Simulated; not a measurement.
## Repeaters on a long line

k repeaters of size h (resistance R0/h, input and output capacitance h C0 each) cut the line into k parts: t = k [0.69 (R0/h)(c Lr/k + 2 h C0) + 0.38 r c (Lr/k)^2 + 0.69 r (Lr/k) h C0]. The best size is h = sqrt(R0 c/(r C0)) for any k. Switched capacitance c Lr + 2 k h C0.

Values chosen for this exercise:
- R0 = 13000 ohm (resistance of a unit repeater)
- C0 = 0.081 fF (input capacitance of a unit repeater)
- Lr = 3000 um (length of the long line)

r = 3.35146 ohm/um
c = 0.364358 fF/um

The same in every row: best h = 132.09.

Result of one run:
```
k,t at best h (ps),t at h/2 (ps),capacitance at best h (fF),capacitance at h/2 (fF)
40,310.99,348.10,1949.0,1521.1
```

What becomes of these results when the number of repeaters k is changed from 40 to 27, all else the same?

Result of the changed run:
```
k,t at best h (ps),t at h/2 (ps),capacitance at best h (fF),capacitance at h/2 (fF)
27,342.37,379.48,1670.8,1382.0
```

The whole series:
```
k,t at best h (ps),t at h/2 (ps),capacitance at best h (fF),capacitance at h/2 (fF)
1,4326.2,4363.3,1114.5,1103.8
8,682.11,719.23,1264.3,1178.7
16,432.72,469.84,1435.5,1264.3
27,342.37,379.48,1670.8,1382.0
40,310.99,348.10,1949.0,1521.1
54,304.26,341.38,2248.6,1670.8
75,313.12,350.24,2698.0,1895.5
107,342.97,380.09,3382.8,2237.9
161,408.35,445.46,4538.3,2815.7
```

The delay goes from 4330 through a minimum of 304 (at k = 54 among the rows listed) to 408 ps; the continuous optimum is k = Lr sqrt(0.38 r c/(1.38 R0 C0)) = 53.6. At the best row, halving their size costs 12.2 % in delay and saves 25.7 % of the switched capacitance.

A small program, about 0.01 s, one thread, Intel Xeon 2.30GHz (shared host): `OMP_NUM_THREADS=1 python calculate.py 2100003 2100004 out.jsonl`
